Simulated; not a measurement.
Gas equilibrium in the Si-H-Cl system over solid silicon: deposition, etching and selectivity: one step, computed by a small program. Command: `OMP_NUM_THREADS=1 python calculate.py 3016481 3016482 out.jsonl sicl walk`. One thread of a shared host (Intel(R) Xeon(R) Processor @ 2.30GHz), about 0.2 s of CPU time with the checks.

Ideal gas over pure silicon; species H2, HCl, SiCl4, SiHCl3, SiH2Cl2, SiCl2; Cl2 and SiH4 are negligible. Pressures in bar.

Problem. Ratios in the feed. Per H2: Cl = 4 y_s + y_h, H = 2 + y_h, Si = y_s. Cl/H is conserved; Si/Cl is not.

Inputs (values chosen for the exercise, modelled on the Si-H-Cl system): source per H2 in the feed y_s = 0.016; HCl per H2 in the feed y_h = 0.

Silicon source: SiCl4.

Give: Cl/H; Si/Cl in the feed.

Solution.

Cl/H = 0.032

Si/Cl in the feed = 0.25
